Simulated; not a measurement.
# X-ray photoelectron analysis of a thin oxide on a semiconductor: attenuation lengths, thickness, angle series and band offsets, step by step

A worked calculation. Computed by a small Python program that keeps every step. Command: `OMP_NUM_THREADS=1 python calculate.py 3113701 3113702 out.jsonl xps walk`. One thread of a shared host (Intel(R) Xeon(R) Processor @ 2.30GHz), about 0.01 s of CPU time with the checks. Intermediate numbers are printed to about 7 digits and carried at full precision; extremes and crossings named in words are read from the listed rows.

The same element is seen in the oxide and in the substrate, at nearly the same kinetic energy; films are flat and uniform, and the work function is ignored.

Inputs (values chosen for the exercise, modelled on SiO2 on 4H-SiC): photon energy = 1486.6 eV; binding energy of the core level = 100.5 eV; oxide density = 2.14 g/cm^3; oxide formula mass = 60.08 g/mol; valence electrons per oxide formula = 16; oxide gap = 8.76 eV; substrate density = 3.21 g/cm^3; substrate formula mass = 40.1 g/mol; valence electrons per substrate formula = 8; substrate gap = 3.26 eV; oxide thickness d = 0.87 nm; emission angle from the normal = 15 degrees; attenuation length over inelastic mean free path = 0.86; carbon overlayer = 0.89 nm; counts in the two peaks together = 500000; valence band offset used to make the data = 3 eV; core level less valence band top, substrate = 98.83 eV; core level less valence band top, thick oxide = 98.48 eV; field in the oxide = 0.081 MV/cm.

## Inelastic mean free paths

TPP-2M: lambda = E/(E_p^2 [b ln(c E) - C/E + D/E^2]) in angstrom, E_p = 28.8 sqrt(N_v rho/M), b = -0.10 + 0.944/sqrt(E_p^2 + E_g^2) + 0.069 rho^0.1, c = 0.191/sqrt(rho), U = N_v rho/M, C = 1.97 - 0.91 U, D = 53.4 - 20.8 U, with E = photon energy less binding energy in eV. Attenuation length L = factor x lambda.

kinetic energy E = 1386.1 eV

Terms:
```
layer      E_p (eV)           b          c  lambda (nm)
oxide      21.74175  0.01472718  0.1305649     3.882183
substrate  23.04718  0.01809107  0.1066058     2.919033
```

L in the oxide = 3.338678 nm

L in the substrate = 2.510368 nm

## Peak ratio

R_0 = (rho_o/M_o) L_o/((rho_s/M_s) L_s); peak ratio R = I_ox/I_sub = R_0 [exp(d/(L_o cos theta)) - 1]; hence d = L_o cos theta ln(1 + R/R_0). A carbon layer weakens both peaks alike, by exp(-d_C/(L_o cos theta)) if its L is taken equal to L_o. This R_0 leaves out intrinsic losses from the substrate peak, so calibrated values can be larger.

R_0 = 0.5917799

d/(L_o cos theta) = 0.2697745

ratio R = 0.1832560

oxide share of the counts = 0.1548743

attenuation by carbon = 0.7588309

depth 3 L_o cos theta = 9.674745 nm

## Error budget of the thickness

With x = d/(L_o cos theta): d ln d/d ln R = (1 - exp(-x))/x = -d ln d/d ln R_0; counting error of R = 1/sqrt(N f (1 - f)), f the oxide share, which times the sensitivity gives that of d; an angle error adds tan(theta) d theta; d is proportional to L_o at fixed R_0. Assumed errors: 5 % in R_0, 1 degree, 5 % in L_o.

sensitivity to R = 0.8764666

counting error of d = 0.3426100 %

R_0 = 4.382333 %

angle = 0.4676596 %

L_o = 5 %

The attenuation length is the largest of these terms.

## Angle series: uniform film or islands?

Islands: half of the surface carries 2 d and half none, R = R_0 (1/2)(1 - t)/(1/2 + t/2) with t = exp(-2 d/(L_o cos theta)); the apparent thickness is read with the uniform formula.

Against the angle:
```
theta (degrees)  R, uniform  R, islands  apparent d, islands (nm)
0                  0.176164   0.1508092                 0.7579068
20                 0.189115   0.1600230                 0.7508870
35                 0.221640   0.1821492                 0.7338940
45                 0.263692   0.2087181                 0.7131965
55                 0.340326   0.2517647                 0.6788207
65                 0.504552   0.3247388                 0.6172327
75                 1.027841   0.4523804                 0.4906726
```

A uniform film gives d = 0.87 nm at every angle. The island film of the same volume reads 0.758 nm at normal emission and 0.491 nm at 75 degrees; its ratio cannot pass R_0, since the bare half always shows the substrate.

## Band offsets by core levels

Valence band offset = (E_core - E_v)(substrate) - (E_core - E_v)(oxide) + (core level separation at the interface, oxide less substrate). The separation is made here from the given offset; a uniform field F that raises the binding energy towards the surface shifts the oxide peak by e F <z>, <z> = d/(1 - exp(-x)) - d/x, x = d/(L_o cos theta), being the mean distance from the interface. Conduction band offset = oxide gap - substrate gap - valence band offset.

separation without field = 2.65 eV

<z> = 0.4545350 nm

separation with field = 2.653682 eV

apparent valence band offset = 3.003682 eV

true conduction band offset = 2.5 eV

apparent conduction band offset = 2.496318 eV

The field biases both offsets by 0.0037 eV, in opposite directions.

Checks made by the program: thickness recovered (relative difference below 1e-10).
